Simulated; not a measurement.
Sublimation growth of silicon carbide: vapour species, transport through an inert gas, growth rate and heat balance: one step, computed by a small program.

One-dimensional transport from source to seed; both surfaces are in equilibrium with SiC and carbon. Silicon is in excess in the vapour, so the carbon flux sets the growth. Molar volume of SiC 12.47 cm^3/mol; masses 28.09, 68.18 and 52.11 g/mol for Si, Si2C and SiC2.

Question. Vapour at seed and source. log10(p_i/Pa) = A_i - B_i/T. Si/C = (p_Si + 2 p_Si2C + p_SiC2)/(p_Si2C + 2 p_SiC2); the carbon carried is p_Si2C + 2 p_SiC2.

Inputs (values chosen for the exercise, of the order of those over SiC in contact with graphite):
```
quantity                      value  unit
A(Si)                         12.79     -
B(Si)                         27450     K
A(Si2C)                       14.91     -
B(Si2C)                       34160     K
A(SiC2)                       15.11     -
B(SiC2)                       34010     K
seed temperature T             2480     K
source less seed temperature     31     K
inert gas pressure p            200    Pa
```

Give: pressures at the seed; pressures at the source; Si/C in the vapour at the seed; total at the source; ratio of carbon carried, source over seed.

Answer.

pressures at the seed (Pa): Si 52.656, Si2C 13.671, SiC2 24.905

pressures at the source (Pa): Si 72.127, Si2C 20.224, SiC2 36.779

Si/C in the vapour at the seed = 1.6525

total at the source = 129.13 Pa

ratio of carbon carried, source over seed = 1.4773

Si is the main species at the seed. Caution: the vapour is not dilute in the inert gas, so convective (Stefan) flow, left out here, raises the flux.
